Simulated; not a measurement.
# Interface traps by the conductance method, a continuum of levels: sensitivity to the trap density

MOS capacitor on an n-type substrate; psi is the band bending, negative in depletion; only majority carriers are counted. The traps exchange electrons with the conduction band; their admittance lies in parallel with Cd, and that pair in series with Cox and Rs. w = 2 pi f.

At the peak frequency, f = 78.180 Hz. Cox = 3.9 eps0/EOT, LD = sqrt(eps0 eps_r Vt/(q Nd)), u = psi/Vt, Cd = (eps0 eps_r/(sqrt(2) LD)) |exp(u) - 1|/sqrt(exp(u) - u - 1); ns = Nd exp(u); tau = 1/(sn vth ns), Cit = q Dit (Dit per eV). With x = w tau: Gp/w = Cit ln(1 + x^2)/(2 x), Cp = Cd + Cit arctan(x)/x. Z = Rs + 1/(i w Cox) + 1/(Gp + i w Cp); the bridge reads 1/Z = Gm + i w Cm. Ignoring Rs: Gp/w = w Cox^2 Gm/[Gm^2 + w^2 (Cox - Cm)^2].

Values chosen for this exercise; band and dielectric values those of a made-up semiconductor:
- T = 200 K (temperature)
- eps_r = 12 (relative permittivity)
- Nd = 5.3e16 cm^-3 (donor density)
- EOT = 8.1 nm (equivalent oxide thickness)
- ps = -0.199 V (band bending psi)
- sn = 2.2e-17 cm^2 (capture cross-section for electrons)
- vth = 2.2e7 cm/s (thermal velocity)
- Rs = 0.0031 ohm cm^2 (series resistance times area)

Constants: q = 1.602176634e-19 C, kB = 1.380649e-23 J/K, Vt = kB T/q, eps0 = 8.8541878128e-14 F/cm where lengths are in cm. Results are converted to the units shown.

Results:
```
Dit (cm^-2 eV^-1)  Cit/Cox  Gp/w (nF/cm^2)  Cm (nF/cm^2)  Gm/w (nF/cm^2)
3.8e10             0.01428           2.450         116.8           1.291
1.1e11             0.04134           7.091         120.2           3.656
3.3e11              0.1240           21.27         130.3           10.27
2.8e12               1.052           180.5         218.1           45.08
8.2e12               3.082           528.6         307.4           47.78
2.4e13               9.020            1547         375.9           28.62
```

Estimate the missing row, Dit = 9.6e11 cm^-2 eV^-1.

Computed row:
```
Dit (cm^-2 eV^-1)  Cit/Cox  Gp/w (nF/cm^2)  Cm (nF/cm^2)  Gm/w (nF/cm^2)
9.6e11              0.3608           61.89         157.2           24.88
```

With this row back in the table: Gp/w is proportional to Dit, while the reading Gm/w goes from 1.29 through a maximum of 47.8 (at Dit = 8.2e12 among the rows listed) to 28.6 nF/cm^2, as Dit^(0.98) between the first two rows and Dit^(-0.48) between the last two. Once Cit exceeds Cox the oxide limits the signal, and the extraction rests on the small difference Cox - Cm.

A small program, about 0.01 s, one thread, Intel Xeon 2.30GHz (shared host): `OMP_NUM_THREADS=1 python calculate.py 2030099 2030100 out.jsonl`
